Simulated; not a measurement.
Changing the trap density D_0: MOS capacitor with interface traps: C-V stretch-out, conductance peak and subthreshold swing. Computed by a small Python program. Command: `OMP_NUM_THREADS=1 python calculate.py 3028549 3028550 out.jsonl mostraps sweep`. One thread of a shared host (Intel(R) Xeon(R) Processor @ 2.30GHz), about 0.02 s of CPU time with the checks.

Energies at the interface are counted from the valence band. psi > 0 means bending towards depletion, so the surface potential is -psi. Boltzmann statistics, full ionisation, no quantum confinement. Traps are neutral when filled up to E_n, with a sharp (zero-temperature) occupation.

Inputs (values chosen for the exercise, modelled on 4H-SiC, with an insulator like HfO2):

| quantity | value | unit |
|---|---|---|
| gap E_g | 3.29 | eV |
| electron mass m_e | 0.397 | m_0 |
| valleys M_c | 3 | - |
| hole mass m_h | 2 | m_0 |
| dielectric constant eps_s | 9.56 | - |
| doping N | 1.5e+16 | cm^-3 |
| insulator constant eps_ox | 20.7 | - |
| insulator thickness t_ox | 7.5 | nm |
| work-function difference phi_ms | -0.21 | V |
| fixed charge N_f | 2e+11 | cm^-2 |
| neutrality level E_n | 1.2 | eV |
| capture cross-section sigma | 3e-17 | cm^2 |
| band bending towards depletion psi | 0.46 | V |
| temperature T | 300 | K |
| edge density D_1 | 1.8e+12 | cm^-2 eV^-1 |
| tail width w | 0.13 | eV |

Substrate: n-type. Trap spectrum: U-shaped.

Constants: m_0 = 9.1093837015e-31 kg; k_B = 1.380649e-23 J/K; h = 6.62607015e-34 J s; k_B = 8.617333262e-05 eV/K; eps_0 = 8.8541878128e-12 F/m; e = 1.602176634e-19 C.

Method:
- N_c = 2 M_c (2 pi m_e k_B T/h^2)^(3/2) and N_v = 2 (2 pi m_h k_B T/h^2)^(3/2), masses in units of m_0.
- n_i = sqrt(N_c N_v) exp(-E_g/2 k_B T); E_F = E_g - k_B T ln(N_c/N); phi_B = (k_B T/e) ln(N/n_i); L_D = sqrt(eps_s eps_0 k_B T/(e^2 N)); C_ox = eps_ox eps_0/t_ox.
- With u = psi/k_B T and r = (n_i/N)^2: F = sqrt(exp(-u) + u - 1 + r (exp(u) - u - 1)); Q_s = +sign(u) sqrt(2) eps_s eps_0 (k_B T/e) F/L_D; C_s = (eps_s eps_0/(sqrt(2) L_D)) |1 - exp(-u) + r (exp(u) - 1)|/F; at high frequency, below strong inversion, the terms in r are dropped.
- D(E) = D_0 + D_1 [exp(-E/w) + exp(-(E_g - E)/w)].
- E_F at the interface is E_s = E_F - psi; Q_it = -e int from E_n to E_s of D(E) dE; C_it = e D(E_s) (per volt); V_G = phi_ms - psi - (Q_s + Q_it + e N_f)/C_ox.
- C_LF = [1/C_ox + 1/(C_s + C_it)]^-1; C_HF = [1/C_ox + 1/C_s(HF)]^-1; high-low estimate D = [(1/C_LF - 1/C_ox)^-1 - (1/C_HF - 1/C_ox)^-1]/e; stretch-out |dV_G/d psi| = 1 + (C_s + C_it)/C_ox; swing factor at this bending (the subthreshold swing when psi lies between phi_B and 2 phi_B) S = ln(10) (k_B T/e)(1 + (C_s(HF) + C_it)/C_ox).
- v = sqrt(3 k_B T/m) with the majority mass; surface density n_s = N exp(-psi/k_B T); tau = 1/(sigma v n_s); for a continuum of levels G_p/omega = C_it ln(1 + omega^2 tau^2)/(2 omega tau), which peaks at omega tau = 1.98, the frequency 1.98/(2 pi tau); potential fluctuations are left out.

One run for each value:

| trap density D_0 (cm^-2 eV^-1) | swing factor S (mV/decade) | C_LF (microF/cm^2) | stretch-out | gate voltage V_G (V) | peak of G_p/omega (microF/cm^2) |
|---|---|---|---|---|---|
| 1.00e+10 | 60.8 | 0.051 | 1.021 | -0.699 | 1.461e-03 |
| 3.00e+10 | 60.9 | 0.054 | 1.023 | -0.697 | 2.750e-03 |
| 7.00e+10 | 61.0 | 0.060 | 1.025 | -0.694 | 5.329e-03 |
| 2.00e+11 | 61.5 | 0.080 | 1.034 | -0.681 | 1.371e-02 |
| 4.00e+11 | 62.3 | 0.109 | 1.047 | -0.662 | 2.660e-02 |
| 1.00e+12 | 64.7 | 0.194 | 1.086 | -0.605 | 6.528e-02 |
| 3.00e+12 | 72.5 | 0.436 | 1.217 | -0.416 | 1.942e-01 |
| 8.00e+12 | 92.0 | 0.862 | 1.545 | 0.058 | 5.166e-01 |
| 2.00e+13 | 138.8 | 1.396 | 2.332 | 1.195 | 1.290e+00 |

Describe and explain the trends.

Over the rows, swing factor S (mV/decade) rises from 60.8 to 139 (exponent d ln y / d ln x 0.0012 between the first rows and 0.45 between the last); C_LF (microF/cm^2) rises from 0.0509 to 1.40 (exponent d ln y / d ln x 0.053 between the first rows and 0.53 between the last); stretch-out rises from 1.02 to 2.33 (exponent d ln y / d ln x 0.0012 between the first rows and 0.45 between the last). At the high end the exponent of peak of G_p/omega is 1.00, close to 1: the peak measures D directly.

Caution (all rows): traps deeper than about 24 k_B T and minority carriers reach equilibrium slowly or not at all, so the charges here are limits for very slow sweeps.

Extremes, crossings and ranges named in words are read from the listed rows.
